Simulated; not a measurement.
Time-domain thermoreflectance: layered heat flow under a modulated pulse train, and what the signal ratio measures. Changing the boundary conductance G under the metal. Computed by a small Python program. Command: `OMP_NUM_THREADS=1 python calculate.py 3111344 3111345 out.jsonl tdtr sweep`. One thread of a shared host (Intel(R) Xeon(R) Processor @ 2.30GHz), about 0.2 s of CPU time with the checks.

Pulses repeat at 80 MHz; heat is laid down at the surface, all layers are isotropic, and the film is in perfect contact with the substrate.

Inputs (values chosen for the exercise, modelled on aluminium on GaN): metal thickness d = 92 nm; metal conductivity = 170 W/(m K); metal heat capacity = 2.42 MJ/(m^3 K); film thickness = 71 nm; film conductivity = 8.6 W/(m K); film heat capacity = 2.7 MJ/(m^3 K); substrate conductivity kappa = 184 W/(m K); substrate heat capacity C = 2.63 MJ/(m^3 K); modulation frequency f = 5 MHz; spot radius w (1/e^2, pump and probe) = 3.2 micrometre; delay t = 260 ps.

Stack: metal, film, substrate.

Method:
- Penetration depth sqrt(kappa/(pi f C)); effusivity sqrt(kappa C); cooling time of the metal d C_m/G; Kapitza length kappa/G.
- For radial wave number k and angular frequency W each layer has u = sqrt(4 pi^2 k^2 + i W C/kappa) and gamma = kappa u. Surface impedance from below: Z = 1/gamma for the substrate; a layer of thickness L maps Z to (Z + tanh(u L)/gamma)/(1 + gamma Z tanh(u L)); a boundary adds 1/G.
- Response per absorbed watt H(W) = 2 pi int_0^(2/w) Z(k, W) exp(-pi^2 k^2 w^2) k dk by 20 Gauss-Legendre points.
- Signal: X + iY = sum_(m = -M..M) H(2 pi (f + m f_r)) exp(i 2 pi m f_r t) exp(-pi (m/M)^2 x 4), f_r = 80 MHz, M = 4000, with H(-W) the complex conjugate of H(W); V_in = X, V_out = Y, ratio = -V_in/V_out.

One run for each value:
```
boundary conductance G under the metal (MW/(m^2 K))  ratio -V_in/V_out  V_in (K/mW)  cooling time of the metal (ps)
10                                                                2.76        2.665                           22264
19                                                                4.50        2.321                           11718
37                                                                7.09        2.012                            6017
72                                                                9.50        1.820                            3092
140                                                              10.72        1.695                            1590
270                                                              10.95        1.593                             825
1000                                                             10.52        1.443                             223
```

Give the missing row, boundary conductance G under the metal (MW/(m^2 K)) = 520.

Computed row:
```
boundary conductance G under the metal (MW/(m^2 K))  ratio -V_in/V_out  V_in (K/mW)  cooling time of the metal (ps)
520                                                              10.77        1.506                             428
```

Interpolating between the two neighbouring rows (the first column on a logarithmic scale, the others too where they are positive) misses most in V_in (K/mW), by 0.66 %. Over the rows, ratio -V_in/V_out goes from 2.76 through a maximum among these rows, 11.0 at 270, to 10.5; V_in (K/mW) falls from 2.67 to 1.44 (exponent d ln y / d ln x -0.22 between the first rows and -0.066 between the last); cooling time of the metal (ps) falls from 22300 to 223 (exponent d ln y / d ln x about -1.0 throughout).

Extremes, crossings and ranges named in words are read from the listed rows.
